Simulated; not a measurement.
Low-temperature mobility of a two-dimensional electron gas with static screening: one step, computed by a small program. Command: `OMP_NUM_THREADS=1 python calculate.py 3004646 3004647 out.jsonl twodeg walk`. One thread of a shared host (Intel(R) Xeon(R) Processor @ 2.30GHz), about 0.01 s of CPU time with the checks.

One subband is filled, the gas is degenerate and scatters at the Fermi circle; one permittivity serves on both sides of the interface. All formulas are in SI units, masses times m_0. Piezoelectric and polar phonons are left out, and n_s is taken as set by a gate, independent of N_i.

Problem. Remote charges. Form factors with u = q/b: screening G(q) = [1 + 9u/8 + 3u^2/8]/(1 + u)^3, remote charge P(q) = exp(-q d)/(1 + u)^3. Dielectric function eps(q) = 1 + q_TF G(q)/q, with q = 2 k_F sin(theta/2). Remote charges: <|U|^2> = N_i [e^2 P(q)/(2 eps eps_0 q)]^2. 1/tau_t = (m/(pi hbar^3)) int_0^pi (1 - cos theta) <|U|^2>/eps(q)^2 dtheta; the quantum rate 1/tau_q drops the factor (1 - cos theta); 200 Gauss-Legendre points in s with theta = pi s^2, s from 0 to 1; mu = e tau_t/m.

Inputs (values chosen for the exercise, modelled on a GaAs heterojunction):
```
quantity                                        value    unit
in-plane mass m                                 0.065     m_0
permittivity eps                                   13       -
roughness height Delta                           0.52      nm
correlation length Lambda                         1.3      nm
remote charge density N_i                     1.9e+11  1/cm^2
distance d of the charges from the interface       11      nm
```

Wave function: Fang-Howard. Roughness spectrum: Gaussian.

k_F = 0.2351426 1/nm

b = 0.3759750 1/nm

q_TF = 0.1889726 1/nm

effective field F = 0.06973584 MV/cm

Constants: m_0 = 9.1093837015e-31 kg; hbar = 1.054571817e-34 J s; e = 1.602176634e-19 C; eps_0 = 8.8541878128e-12 F/m.

Give: tau_t, charges; tau_q, charges; remote-charge mobility; tau_t/tau_q, charges.

Solution.

tau_t, charges = 73.123 ps

tau_q, charges = 0.86417 ps

remote-charge mobility = 1.9786e+06 cm^2/(V s)

tau_t/tau_q, charges = 84.617
